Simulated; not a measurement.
Inside a calculation: Schottky barriers and band offsets from neutrality levels. Values are carried at full precision from step to step, so a last printed digit may differ when a step is redone from the rounded ones.

Pinning factor S = 1/(1 + 0.1 (eps - 1)^2); depth of the neutrality level below vacuum PhiN = chi + Eg - EN. Barrier for electrons phi_n = S (WM - PhiN) + (PhiN - chi), for holes phi_p = Eg - phi_n; effective work function PhiN + S (WM - PhiN).

Constants: e^2/(4 pi eps0) = 14.39964547 eV angstrom.

Values chosen for the exercise: Eg1 = 1.1 eV (gap of material 1, near Si); chi1 = 3.93 eV (its electron affinity); eps1 = 12.26 (its optical dielectric constant); EN1 = 0.28 eV (its neutrality level above the valence top); WM = 5.15 eV (work function of a metal); Eg2 = 9.17 eV (gap of material 2, near SiO2); chi2 = 0.93 eV (its electron affinity); eps2 = 2.16 (its optical dielectric constant); EN2 = 4.37 eV (its neutrality level above the valence top); dl = 3.7 angstrom (width of the interface dipole layer); ei = 1.5 (its dielectric constant).

## Barrier of a metal contact

Compare with the Schottky-Mott value WM - chi (S = 1) and full pinning (S = 0).

S = 0.0731
PhiN = 4.750 eV
phi_n = 0.849 eV
phi_p = 0.251 eV
phi_n for S = 1 and S = 0 (eV): [1.220, 0.820]

The barrier lies 7 % of the way from the pinned to the Schottky-Mott value.

## Band offsets of two materials

Offset of the conduction edges, dEc = Ec(2) - Ec(1) = (chi1 - PhiN1) - (chi2 - PhiN2) + S (PhiN1 - PhiN2), PhiN = chi + Eg - EN, S = 1/(1 + 0.1 (eps - 1)^2) of the material with the wider gap; dEv = Ev(1) - Ev(2) = Eg2 - Eg1 - dEc.

Compare with the affinity rule (S = 1) and aligned neutrality levels (S = 0).

PhiN1, PhiN2 (eV): [4.750, 5.730]

S = 0.8814
dEc = 3.116 eV
dEv = 4.954 eV
dEc for S = 1 and S = 0 (eV): [3.000, 3.980]

As a gate insulator on material 1, material 2 should offer 1 eV at each edge; it does at both (smaller barrier 3.12 eV, for electrons).

## The density of gap states that S implies

S and PhiN are those of material 1, from the metal contact. In the picture of a dipole layer, S = 1/(1 + 4 pi (e^2/4 pi eps0) D dl/ei) with D states per area and energy. The charge in the gap states is D (WM - PhiN) S electrons missing per area, and the dipole step is (1 - S)(WM - PhiN). 1 angstrom^-2 = 1e16 cm^-2.

D = 2.841e+14 1/(cm^2 eV)
electrons missing from the gap states (negative: in excess) = 8.31e+12 cm^-2
dipole step = 0.371 eV

A surface holds about 1e15 atoms per cm^2, so 0.8 % of an electron per atom makes this step.

## Checks

- Offset for S = 1 against the difference of the affinities (eV): both 3.000.

(a small program, `OMP_NUM_THREADS=1 python calculate.py 1880038 1880039 out.jsonl`, Intel(R) Xeon(R) Processor @ 2.30GHz, 1 thread, shared host, about 0.01 s.)
